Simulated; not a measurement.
Inside a calculation. Model: p-channel MOS with a buried SiGe layer: buried and surface channels.

A small program, about 0.02 s, one thread, Intel Xeon 2.30GHz (shared host): `OMP_NUM_THREADS=1 python calculate.py 2042073 2042074 out.jsonl` Printed values are rounded.

Gate, insulator, undoped silicon cap (tc), undoped SiGe layer (tw), n-type body with full ionisation. One permittivity for all semiconductor layers. u is the upward band bending at the top of the SiGe layer, where the buried holes p2 sit as a sheet; the surface holes p1 sit at the insulator. Each sheet is one two-dimensional band: p = D Vt ln(1 + exp(eta)), D = m m0 q/(pi hbar^2). E0 = Eg - Vt ln(Nc/Nd) is the height of the Fermi level above the valence edge in the neutral body. Cox = eps0 eox/tox.

Values chosen for this exercise; band and dielectric values close to those of silicon:
- T = 300 K (temperature)
- Eg = 1.11 eV (band gap)
- eps_r = 11.9 (relative permittivity)
- Nc = 2.77e19 cm^-3 (conduction-band density of states at T)
- eox = 3.9 (relative permittivity of the gate insulator (close to silicon dioxide))
- tox = 1.6 nm (insulator thickness)
- Nd = 4.7e17 cm^-3 (donor density of the body below the channel)
- Vfb = 0.54 V (flat-band voltage)
- x = 0.25 (germanium fraction of the buried layer)
- kv = 0.82 eV (valence-band offset per unit of x)
- tc = 3.3 nm (silicon cap thickness)
- tw = 8.7 nm (thickness of the SiGe layer)
- m1 = 0.59 m0 (density-of-states mass of holes at the surface)
- m2 = 0.22 m0 (density-of-states mass of holes in the SiGe)
- u1 = 62 cm^2/(V s) (hole mobility at the surface)
- u2 = 140 cm^2/(V s) (hole mobility in the SiGe)
- Eq = 0.03 eV (quantisation energy, taken equal in both channels)
- Vg = -0.7 V (gate voltage)

Constants: q = 1.602176634e-19 C, kB = 1.380649e-23 J/K, hbar = 1.054571817e-34 J s, m0 = 9.1093837015e-31 kg, Vt = kB T/q, eps0 = 8.8541878128e-14 F/cm where lengths are in cm. Results are converted to the units shown.

Range of the model: Fixed quantisation energies and sheet charges are rough: real levels rise with the field, and thin caps let the two channels merge.

## Starting value

u = 0.88 V.

u at the start = 0.88 V

## Iteration 1: new u

Depletion below the SiGe: u - Vt = q Nd W^2/(2 eps0 eps_r) + q Nd W tw/(eps0 eps_r); N_dep = Nd W; eta2 = (u + kv x - Eq - E0)/Vt; us = u + q (N_dep + p2) tc/(eps0 eps_r); eta1 = (us - Eq - E0)/Vt; Vg = Vfb - us - q (N_dep + p1 + p2)/Cox. Newton step u(new) = u - (Vg(u) - Vg)/s, s = dVg/du by central differences over 1e-6 V.

W = 40.95863 nm
N_dep = 1.925056e12 cm^-2
p2 = 4.946726e12 cm^-2
us = 1.224824 V
p1 = 4.688325e13 cm^-2
Vg(u) = -4.675405 V
s = -104.4825
u after iteration 1 = 0.8419515 V

## Iteration 2: new u

As before.

W = 39.87471 nm
N_dep = 1.874112e12 cm^-2
p2 = 2.280628e12 cm^-2
us = 1.050435 V
p1 = 6.659597e12 cm^-2
Vg(u) = -1.313253 V
s = -54.65207
u after iteration 2 = 0.8307304 V

## Course of the iteration

Stop when the step is below 1e-10 V, or after 40 iterations.

Course of the iteration:
```
iteration  u before the step (V)  step (V)
1                           0.88   -0.0380
2                      0.8419515   -0.0112
3                      0.8307304  -7.63e-3
4                      0.8230964  -3.50e-3
5                      0.8195939  -4.94e-4
6                      0.8191001  -7.78e-6
7                      0.8190923  -1.87e-9
8                      0.8190923   < 1e-14
```

Converged in 8 iterations.

## Hole sheets and mean mobility

converged u = 0.8190923 V

Depletion below the SiGe: u - Vt = q Nd W^2/(2 eps0 eps_r) + q Nd W tw/(eps0 eps_r); N_dep = Nd W; eta2 = (u + kv x - Eq - E0)/Vt; us = u + q (N_dep + p2) tc/(eps0 eps_r); eta1 = (us - Eq - E0)/Vt; Vg = Vfb - us - q (N_dep + p1 + p2)/Cox. Share p2/(p1 + p2); mean mobility (u1 p1 + u2 p2)/(p1 + p2); field in the cap q (N_dep + p2)/(eps0 eps_r).

p2 = 1.212122e12 cm^-2
p1 = 5.496919e11 cm^-2
share in the SiGe = 68.79966 %
mean mobility = 115.6637 cm^2/(V s)
field in the cap = 0.4645541 MV/cm
drop across the cap = 0.1533028 V

The drop across the cap is 0.748 of the offset kv x = 0.205 eV, so the surface is the shallower well for holes.
